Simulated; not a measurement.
Inside a calculation. Model: scattering rates of a carrier in a spherical band by Fermi's golden rule. Computed by a small Python program that keeps every step. Command: `OMP_NUM_THREADS=1 python calculate.py 3006728 3006729 out.jsonl scatter walk`. One thread of a shared host (Intel(R) Xeon(R) Processor @ 2.30GHz), about 0.01 s of CPU time with the checks. Intermediate numbers are printed to about 7 digits and carried at full precision; extremes and crossings named in words are read from the listed rows.

For isotropic or elastic processes the rate listed is the momentum relaxation rate; for polar optical scattering the out-scattering rate W and the momentum rate W (1 - (k'/k) <cos>) differ. Transfer to upper valleys is left out, so total rates above their minima (about 0.3 eV in GaAs) are too low.

Inputs (values chosen for the exercise, modelled on AlN): effective mass m = 0.332 m_0; non-parabolicity alpha = 0.096 1/eV; static permittivity eps_s = 8.5; high-frequency permittivity eps_inf = 4.6; density rho = 3260 kg/m^3; sound velocity v_l = 11000 m/s; acoustic deformation potential D_A = 9.8 eV; optical phonon energy hbar w = 108 meV; piezoelectric coupling K = 0.11; ionised impurity density N_I = 3.9e+17 1/cm^3; temperature T = 100 K; carrier energy E = 150 meV.

Crystal: polar. Band: Kane. Impurity formula: Brooks-Herring. Further scattering: none.

Constants: m_0 = 9.1093837015e-31 kg; e = 1.602176634e-19 C; hbar = 1.054571817e-34 J s; k_B = 8.617333262e-05 eV/K; eps_0 = 8.8541878128e-12 F/m; k_B = 1.380649e-23 J/K; hbar = 6.582119569e-16 eV s.

## The band at energy E

Kane band: hbar^2 k^2/(2 m) = E (1 + alpha E), speed v = hbar k/(m (1 + 2 alpha E)), states per spin, volume and energy g(E) = m k (1 + 2 alpha E)/(2 pi^2 hbar^2); overlap factors are set to 1. Masses are multiplied by m_0 and all formulas are in SI units.

wave number k = 1.151484 1/nm

speed v = 390279.7 m/s

g(E) = 2.614834e+20 1/(eV cm^3)

Non-parabolicity raises g(E) by a factor 1.036 and changes the speed by a factor 0.979 against a parabolic band at the same E.

## Phonon occupation and screening length

Phonon occupation N_q = 1/(exp(hbar w/(k_B T)) - 1). Debye screening by free carriers of density N_I: L_s = sqrt(eps_s eps_0 k_B T/(e^2 N_I)).

N_q = 3.606128e-06

screening length L_s = 3.221683 nm

Above the threshold emission is favoured over absorption by (N_q + 1)/N_q = exp(hbar w/k_B T) = 277000, apart from the density of final states.

## Acoustic phonons

Acoustic deformation potential (elastic, equipartition, absorption and emission together): 1/tau = 2 pi k_B T D_A^2 g(E)/(hbar rho v_l^2).

acoustic rate = 8.390556e+11 1/s

Caution: the largest acoustic phonon energy 2 hbar v_l k is not small against k_B T, so equipartition is a rough assumption.

## Polar optical phonons

Polar optical, unscreened: W = e^2 w (1/eps_inf - 1/eps_s) m (1 + 2 alpha E') ln|(k + k')/(k - k')| / (4 pi eps_0 hbar^2 k), times N_q for absorption (E' = E + hbar w) and N_q + 1 for emission (E' = E - hbar w > 0), with alpha = 0 for a parabolic band; mean cosine of the angle <cos> = (k^2 + k'^2)/(2 k k') - 1/ln|(k + k')/(k - k')|. Momentum rate of a polar process: W (1 - (k'/k) <cos>).

Polar optical processes at E:
```
process                  W (1/s)      <cos>  momentum rate (1/s)
optical absorption  6.702387e+08  0.5348594         1.976955e+08
optical emission    1.052092e+14  0.3585974         8.534782e+13
```

The 1/q^2 coupling favours forward scattering: for absorption <cos> = 0.53 and the momentum rate is 0.29 times W.

## Ionised impurities

Singly charged impurities, momentum relaxation: 1/tau = N_I e^4 m (1 + 2 alpha E) Phi/(8 pi (eps_s eps_0)^2 hbar^3 k^3), with alpha = 0 for a parabolic band. Brooks-Herring: Phi = ln(1 + b) - b/(1 + b), b = 4 k^2 L_s^2.

b = 55.04795

ionised-impurity rate = 9.548580e+11 1/s

## All rates at E

Piezoelectric (elastic, unscreened, momentum relaxation): 1/tau = e^2 K^2 k_B T m (1 + 2 alpha E)/(2 pi eps_s eps_0 hbar^3 k), with alpha = 0 for a parabolic band. Rates add: 1/tau_m is the sum, and the mean free path is v tau_m.

Momentum relaxation rates:
```
process               rate (1/s)     share (%)
acoustic            8.390556e+11     0.9605579
optical absorption  1.976955e+08  2.263235e-04
optical emission    8.534782e+13      97.70689
piezoelectric       2.089362e+11     0.2391919
ionised impurity    9.548580e+11      1.093129
```

momentum relaxation time tau_m = 11.44808 fs

mean free path = 4.467955 nm

The largest rate is optical emission (98 %), then ionised impurity (1 %).

## Rates against energy

The formulas are those given above.

Momentum relaxation rates (1e12/s) and the total time:
```
E (meV)  acoustic  optical absorption  optical emission  piezoelectric  ionised impurity  tau_m (fs)
11       0.219863        2.512426e-04           0.00000      0.7565257          12.66283     73.3166
27       0.345779        2.420555e-04           0.00000      0.4839879           6.01039    146.1902
54       0.492163        2.290519e-04           0.00000      0.3435523           3.00097    260.6263
97       0.666380        2.128271e-04           0.00000      0.2578982           1.57815    399.5773
120      0.745212        2.057357e-04          60.84358      0.2326203           1.23763     15.8581
160      0.868601        1.952682e-04          87.47104      0.2025833           0.88516     11.1822
240      1.083743        1.792171e-04          84.12043      0.1672422           0.54601     11.6391
380      1.407879        1.601752e-04          69.94866      0.1354391           0.31212     13.9268
650      1.954275        1.385440e-04          54.23614      0.1072278           0.16064     17.7122
1100     2.792677        1.197132e-04          42.63591      0.0870068           0.08321     21.9303
```

The largest rate is ionised impurity from 11.0 to 97.0, optical emission from 120 to 1100 meV. Crossing hbar w = 108 meV opens emission: tau_m goes from 400 to 15.9 fs between the two rows around it. The impurity rate goes between the last rows as E^-1.25; the acoustic rate follows g(E) and grows by a factor 12.7 over the table (10.0 for a parabolic band). At 11 meV hbar/tau exceeds E/2, so the golden rule loses its meaning there.

Checks made by the program: mean cosine against numerical integration over the angle (relative difference below 1e-10); Brooks-Herring rate against the angular integral of the screened Coulomb matrix element (relative difference 1e-10).
